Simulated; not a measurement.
# Changing the temperature T

Model: silicon, its oxide and volatile SiO: active and passive oxidation, oxide removal in vacuum and hydrogen. Computed by a small Python program. Command: `OMP_NUM_THREADS=1 python calculate.py 3021543 3021544 out.jsonl sioeq sweep`. One thread of a shared host (Intel(R) Xeon(R) Processor @ 2.30GHz), about 0.01 s of CPU time with the checks.

Ideal gases, pure solids, standard pressure 1e5 Pa; N_Si = 49.9 atoms/nm^3, N_ox = 22.1 SiO2/nm^3, masses SiO 44.085 u and O2 31.998 u.

Inputs (values chosen for the exercise, modelled on the Si-O-H system): dH of Si + SiO2 -> 2 SiO(g) = 692.6 kJ/mol; dS of Si + SiO2 -> 2 SiO(g) = 335 J/(mol K); total pressure p = 1 Pa; oxidant fraction y = 13 ppm; sticking coefficient s = 0.051; oxide thickness d = 2.6 nm; evaporation coefficient alpha of SiO = 0.057.

Ambient: O2 at low pressure (molecular flow).

Constants: R = 8.314462618 J/(mol K); u = 1.6605390666e-27 kg; k_B = 1.380649e-23 J/K.

Method:
- At the Si/SiO2 contact p_eq(SiO) = 1e5 Pa x exp[-(dH - T dS)/(2 R T)]. Free evaporation: flux = alpha p_eq/sqrt(2 pi M k_B T); two SiO remove one SiO2, so the oxide thins at flux/(2 N_ox).
- Molecular flow: each O2 that sticks makes two SiO. The surface stays bare (active) while 2 s p_ox/sqrt(M_O2) < alpha p_eq/sqrt(M_SiO), so p_c = alpha p_eq sqrt(M_O2/M_SiO)/(2 s). Etch rate when active = 2 s x flux of O2/N_Si.
- p_ox = y p.
- The net loss of SiO is the evaporation flux alpha p_eq/sqrt(2 pi M k_B T) times (1 - p_ox/p_c); time = 2 N_ox d/flux; none if the net flux is not positive (shown as 0).

One run for each value; columns: (1) temperature T (K); (2) critical pressure p_c (Pa); (3) time to remove the oxide in vacuum (s); (4) etch rate at min(p_ox, p_c) (nm/min); (5) p_ox/p_c; (6) bake time (s):
```
(1)          (2)         (3)       (4)         (5)         (6)
1000  2.1793e-05  3.5099e+03  0.023484  5.9652e-01  8.6990e+03
1060  2.3025e-04  3.4203e+02  0.022810  5.6461e-02  3.6250e+02
1120  1.8896e-03  4.2840e+01  0.022191  6.8797e-03  4.3137e+01
1180  1.2519e-02  6.6370e+00  0.021619  1.0384e-03  6.6439e+00
1240  6.9075e-02  1.2331e+00  0.021089  1.8820e-04  1.2333e+00
1310  4.1572e-01  2.1059e-01  0.020518  3.1271e-05  2.1060e-01
1370  1.6732e+00  5.3510e-02  0.020064  7.7698e-06  5.3511e-02
1430  5.9913e+00  1.5267e-02  0.019639  2.1698e-06  1.5267e-02
1490  1.9359e+01  4.8230e-03  0.019239  6.7152e-07  4.8230e-03
1550  5.7124e+01  1.6671e-03  0.018863  2.2757e-07  1.6671e-03
```

Describe and explain the trends.

Over the rows, critical pressure p_c (Pa) rises from 2.18e-5 to 57.1 (exponent d ln y / d ln x 40 between the first rows and 27 between the last); time to remove the oxide in vacuum (s) falls from 3510 to 0.00167 (exponent d ln y / d ln x -40 between the first rows and -27 between the last). p_c follows p_eq(SiO) with half the reaction enthalpy.

Caution (all rows): real oxides go by voids that nucleate and spread, which takes longer than uniform thinning. Caution (rows 1000): near the boundary oxide covers the surface in patches, and roughening and pitting are worst. Caution (rows 1370, 1430, 1490, 1550): above about 1 Pa the flow is no longer molecular.
